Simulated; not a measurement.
# Changing the temperature T

Model: formation energy of a charged point defect from supercell energies. Computed by a small Python program. Command: `OMP_NUM_THREADS=1 python calculate.py 3019179 3019180 out.jsonl formation sweep`. One thread of a shared host (Intel(R) Xeon(R) Processor @ 2.30GHz), about 0.01 s of CPU time with the checks.

The host is a compound AB. Making the defect adds n_A = 1, n_B = -1 atoms to the cell. All total energies are inputs. E_F is counted from the valence-band maximum (VBM); x = 0 is A-rich and x = 1 B-rich growth.

Inputs (values chosen for the exercise, with gap and screening modelled on GaAs): gap E_g = 1.41 eV; E_VBM of the host cell = 3.851 eV; potential alignment dV = -0.035 eV; dielectric constant eps = 12.9; cell length L = 11.9 angstrom; mu_A of the pure element = -1.708 eV; mu_B of the pure element = -7.437 eV; formation enthalpy dH of AB = -0.891 eV; growth condition x = 0.27; Fermi level E_F = 0.405 eV; site density N_s = 2.1e+22 cm^-3.

Defect: A on a B site. Supercell lattice: sc.

charge states q: [0, -1, -2]

E(defect, q) - E(host), in the order of q (eV): [8.848, 13.573, 18.171]

Constants: e^2/(4 pi eps_0) = 14.39964548 eV angstrom; k_B = 8.617333262e-05 eV/K.

Method:
- dmu_A = x dH and dmu_B = (1 - x) dH, so that dmu_A + dmu_B = dH; mu = mu(element) + dmu.
- The reservoir term is sum n_i mu_i.
- Image-charge correction of a point charge in a neutralising background: E_corr = q^2 alpha e^2/(4 pi eps_0) / (2 eps L), alpha = 2.837297 for a sc array with L the cube root of the volume.
- E_f(q, E_F) = [E(defect, q) - E(host)] - sum n_i mu_i + q (E_VBM + dV + E_F) + E_corr(q).
- E_f(q, E_F) = E_f(q, 0) + q E_F.
- c_q = N_s exp(-E_f(q, E_F)/k_B T), with all degeneracy factors one and no vibrational entropy.

One run for each value:
```
temperature T (K)  total concentration (cm^-3)  mean charge (e)
500                                  1.036e-05       -3.790e-07
643                                  1.225e+01       -1.015e-05
786                                  8.942e+04       -8.224e-05
929                                  4.221e+07       -3.498e-04
1070                                 3.651e+09       -9.979e-04
1210                                 1.095e+11       -2.219e-03
1500                                 1.671e+13       -7.220e-03
```

Give the missing row, temperature T (K) = 1360.

Computed row:
```
temperature T (K)  total concentration (cm^-3)  mean charge (e)
1360                                 1.927e+12       -4.350e-03
```

Interpolating between the two neighbouring rows (linearly) misses most in total concentration (cm^-3), by a factor of 4.5. Over the rows, total concentration (cm^-3) rises from 1.04e-5 to 1.67e13 (exponent d ln y / d ln x 56 between the first rows and 22 between the last); mean charge (e) falls from -3.79e-7 to -0.00722 (exponent d ln y / d ln x 13 between the first rows and 5.2 between the last). A line through ln c against 1/(k_B T) has slope -2.709 eV, minus the formation energy averaged over the charge states present.

Caution (all rows): the largest image-charge correction in these energies, q^2 alpha e^2/(8 pi eps_0 eps L) with alpha = 2.837297, exceeds a quarter of the gap; the point-charge term alone is then a rough estimate, usually too large for a charge that is spread out.

Extremes, crossings and ranges named in words are read from the listed rows.
